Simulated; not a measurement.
# From radius r back to oxygen concentration C0

Model: diffusion-limited precipitation (Ham) of oxygen in silicon, with curvature and internal gettering. Computed by a small Python program. Command: `OMP_NUM_THREADS=1 python calculate.py 3012534 3012535 out.jsonl oxyprecip inv`. One thread of a shared host (Intel(R) Xeon(R) Processor @ 2.30GHz), about 0.05 s of CPU time with the checks.

N equal spheres grow from a supersaturated solution; each draws the steady flux of an isolated sphere, and the matrix concentration C falls as they grow.

Inputs (values chosen for the exercise, modelled on interstitial oxygen and iron in Czochralski silicon):

| quantity | value | unit |
|---|---|---|
| solubility prefactor | 7.5e+22 | 1/cm^3 |
| solubility energy | 1.53 | eV |
| diffusion prefactor | 0.15 | cm^2/s |
| diffusion energy | 2.54 | eV |
| oxygen density in the precipitate C_p | 4.6e+22 | 1/cm^3 |
| interface energy gamma | 0.43 | J/m^2 |
| precipitate density N | 1.3e+08 | 1/cm^3 |
| starting radius r0 | 4.7 | nm |
| temperature T | 1125 | C |
| time t | 5.3 | h |

Constants: k_B = 8.617333262e-05 eV/K; k_B = 1.380649e-23 J/K.

Method:
- C* and D are prefactor x exp(-energy/(k_B T)); S = C0/C*; capillary length l = 2 gamma/(C_p k_B T); critical radius r_c = l/ln S (strain ignored).
- Temperatures in kelvin are T(C) + 273.15.
- dr/dt = D (C - C* exp(l/r))/(C_p r), C = C0 - (4 pi/3) N C_p (r^3 - r0^3), integrated adaptively (tolerance 1e-10); oxygen precipitated = C0 - C, its share of the excess = (C0 - C)/(C0 - C*).

Question. A run gave the result below. Find the oxygen concentration C0, known to lie between 5.6e+17 and 1.7e+18 1/cm^3.

radius r = 77.34579 nm

Answer.

Each step takes the trial c = (a f_b - b f_a)/(f_b - f_a), f being the result less the target and a, b, c the logarithms of the listed values; c replaces end b, the old b replaces a if the sign of f changed, and otherwise f_a is halved.

Scan of the range:

| oxygen concentration C0 (1/cm^3) | radius r (nm) |
|---|---|
| 5.60e+17 | 53.075 |
| 6.74e+17 | 61.725 |
| 8.11e+17 | 70.698 |
| 9.76e+17 | 80.154 |
| 1.17e+18 | 89.986 |
| 1.41e+18 | 100.810 |
| 1.70e+18 | 112.485 |

False position (Illinois rule, in the logarithm of the input) inside the bracket:

| step | end a | end b | trial | radius r (nm) |
|---|---|---|---|---|
| 1 | 8.11000e+17 | 9.76000e+17 | 9.23780e+17 | 77.2888 |
| 2 | 9.76000e+17 | 9.23780e+17 | 9.24791e+17 | 77.3453 |
| 3 | 9.76000e+17 | 9.24791e+17 | 9.24809e+17 | 77.3463 |
| 4 | 9.24791e+17 | 9.24809e+17 | 9.24800e+17 | 77.3458 |

Radius r rises at every point of a 13-point scan of the range (every second point is shown), so one value fits; it is bracketed by 8.11e17 and 9.76e17. Answer: oxygen concentration C0 = 9.248e17 1/cm^3.
